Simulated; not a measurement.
Schottky barriers and band offsets from neutrality levels, step by step. Values are carried at full precision from step to step, so a last printed digit may differ when a step is redone from the rounded ones.

Pinning factor S = 1/(1 + 0.1 (eps - 1)^2); depth of the neutrality level below vacuum PhiN = chi + Eg - EN. Barrier for electrons phi_n = S (WM - PhiN) + (PhiN - chi), for holes phi_p = Eg - phi_n; effective work function PhiN + S (WM - PhiN).

Constants: e^2/(4 pi eps0) = 14.39964547 eV angstrom.

Values chosen for the exercise:
```
symbol  value  unit      meaning
Eg1     2.28   eV        gap of material 1, near GaP
chi1    3.8    eV        its electron affinity
eps1    8.89             its optical dielectric constant
EN1     0.78   eV        its neutrality level above the valence top
WM      4.57   eV        work function of a metal
Eg2     5.72   eV        gap of material 2, near HfO2
chi2    2.45   eV        its electron affinity
eps2    3.89             its optical dielectric constant
EN2     3.43   eV        its neutrality level above the valence top
dl      3.8    angstrom  width of the interface dipole layer
ei      1                its dielectric constant
```

## Barrier of a metal contact

Compare with the Schottky-Mott value WM - chi (S = 1) and full pinning (S = 0).

S = 0.1384
PhiN = 5.300 eV
phi_n = 1.399 eV
phi_p = 0.881 eV
phi_n for S = 1 and S = 0 (eV): 0.770  1.500

The barrier lies 14 % of the way from the pinned to the Schottky-Mott value.

## Band offsets of two materials

Offset of the conduction edges, dEc = Ec(2) - Ec(1) = (chi1 - PhiN1) - (chi2 - PhiN2) + S (PhiN1 - PhiN2), PhiN = chi + Eg - EN, S = 1/(1 + 0.1 (eps - 1)^2) of the material with the wider gap; dEv = Ev(1) - Ev(2) = Eg2 - Eg1 - dEc.

Compare with the affinity rule (S = 1) and aligned neutrality levels (S = 0).

PhiN1, PhiN2 (eV): 5.300  4.740

S = 0.5449
dEc = 1.095 eV
dEv = 2.345 eV
dEc for S = 1 and S = 0 (eV): 1.350  0.790

As a gate insulator on material 1, material 2 should offer 1 eV at each edge; it does at both (smaller barrier 1.10 eV, for electrons).

## The density of gap states that S implies

S and PhiN are those of material 1, from the metal contact. In the picture of a dipole layer, S = 1/(1 + 4 pi (e^2/4 pi eps0) D dl/ei) with D states per area and energy. The charge in the gap states is D (WM - PhiN) S electrons missing per area, and the dipole step is (1 - S)(WM - PhiN). 1 angstrom^-2 = 1e16 cm^-2.

D = 9.053e+13 1/(cm^2 eV)
electrons missing from the gap states (negative: in excess) = -9.15e+12 cm^-2
dipole step = -0.629 eV

A surface holds about 1e15 atoms per cm^2, so 0.9 % of an electron per atom makes this step.

## Checks

- Offset for S = 1 against the difference of the affinities (eV): both 1.350.

Run: a small program, `OMP_NUM_THREADS=1 python calculate.py 1880380 1880381 out.jsonl`; Intel(R) Xeon(R) Processor @ 2.30GHz, one thread, shared host; about 0.01 s of CPU time with all checks.
